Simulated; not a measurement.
# p-channel MOS with a buried SiGe layer: buried and surface channels, step by step

Computed by a small program: `OMP_NUM_THREADS=1 python calculate.py 2042181 2042182 out.jsonl`, one thread of a shared Intel Xeon 2.30GHz, about 0.02 s for the whole run. Printed values are rounded.

Gate, insulator, undoped silicon cap (tc), undoped SiGe layer (tw), n-type body with full ionisation. One permittivity for all semiconductor layers. u is the upward band bending at the top of the SiGe layer, where the buried holes p2 sit as a sheet; the surface holes p1 sit at the insulator. Each sheet is one two-dimensional band: p = D Vt ln(1 + exp(eta)), D = m m0 q/(pi hbar^2). E0 = Eg - Vt ln(Nc/Nd) is the height of the Fermi level above the valence edge in the neutral body. Cox = eps0 eox/tox.

Parameters, values chosen for the exercise; band and dielectric values close to those of silicon: temperature T = 250 K; band gap Eg = 1.12 eV; relative permittivity eps_r = 11.8; conduction-band density of states at T Nc = 2.1e19 cm^-3; relative permittivity of the gate insulator (close to silicon dioxide) eox = 3.9; insulator thickness tox = 1.2 nm; donor density of the body below the channel Nd = 2.3e17 cm^-3; flat-band voltage Vfb = 0.8 V; germanium fraction of the buried layer x = 0.38; valence-band offset per unit of x kv = 0.8 eV; silicon cap thickness tc = 5.7 nm; thickness of the SiGe layer tw = 6.2 nm; density-of-states mass of holes at the surface m1 = 0.58 m0; density-of-states mass of holes in the SiGe m2 = 0.34 m0; hole mobility at the surface u1 = 64 cm^2/(V s); hole mobility in the SiGe u2 = 160 cm^2/(V s); quantisation energy, taken equal in both channels Eq = 0.04 eV; gate voltage Vg = -0.79 V.

Constants: q = 1.602176634e-19 C, kB = 1.380649e-23 J/K, hbar = 1.054571817e-34 J s, m0 = 9.1093837015e-31 kg, Vt = kB T/q, eps0 = 8.8541878128e-14 F/cm where lengths are in cm. Results are converted to the units shown.

Range of the model: Fixed quantisation energies and sheet charges are rough: real levels rise with the field, and thin caps let the two channels merge.

## Starting value

u = 0.79 V.

u at the start = 0.79 V

## Iteration 1: new u

Depletion below the SiGe: u - Vt = q Nd W^2/(2 eps0 eps_r) + q Nd W tw/(eps0 eps_r); N_dep = Nd W; eta2 = (u + kv x - Eq - E0)/Vt; us = u + q (N_dep + p2) tc/(eps0 eps_r); eta1 = (us - Eq - E0)/Vt; Vg = Vfb - us - q (N_dep + p1 + p2)/Cox. Newton step u(new) = u - (Vg(u) - Vg)/s, s = dVg/du by central differences over 1e-6 V.

W = 60.10223 nm
N_dep = 1.382351e12 cm^-2
p2 = 5.082934e12 cm^-2
us = 1.355122 V
p1 = 7.083735e13 cm^-2
Vg(u) = -4.859125 V
s = -167.9181
u after iteration 1 = 0.7657672 V

## Iteration 2: new u

As before.

W = 59.05774 nm
N_dep = 1.358328e12 cm^-2
p2 = 2.659667e12 cm^-2
us = 1.116975 V
p1 = 1.354311e13 cm^-2
Vg(u) = -1.294730 V
s = -116.5094
u after iteration 2 = 0.7614351 V

## Course of the iteration

Stop when the step is below 1e-10 V, or after 40 iterations.

Course of the iteration:
```
iteration  u before the step (V)   step (V)
1                           0.79    -0.0242
2                      0.7657672   -4.33e-3
3                      0.7614351   -6.95e-4
4                      0.7607405   -2.84e-5
5                      0.7607121   -4.89e-8
6                      0.7607121  -1.45e-13
```

Converged in 6 iterations.

## Hole sheets and mean mobility

converged u = 0.7607121 V

Depletion below the SiGe: u - Vt = q Nd W^2/(2 eps0 eps_r) + q Nd W tw/(eps0 eps_r); N_dep = Nd W; eta2 = (u + kv x - Eq - E0)/Vt; us = u + q (N_dep + p2) tc/(eps0 eps_r); eta1 = (us - Eq - E0)/Vt; Vg = Vfb - us - q (N_dep + p1 + p2)/Cox. Share p2/(p1 + p2); mean mobility (u1 p1 + u2 p2)/(p1 + p2); field in the cap q (N_dep + p2)/(eps0 eps_r).

p2 = 2.263444e12 cm^-2
p1 = 5.599894e12 cm^-2
share in the SiGe = 28.78477 %
mean mobility = 91.63338 cm^2/(V s)
field in the cap = 0.5546176 MV/cm
drop across the cap = 0.3161320 V

The drop across the cap is 1.04 of the offset kv x = 0.304 eV, so the surface is the deeper well for holes.
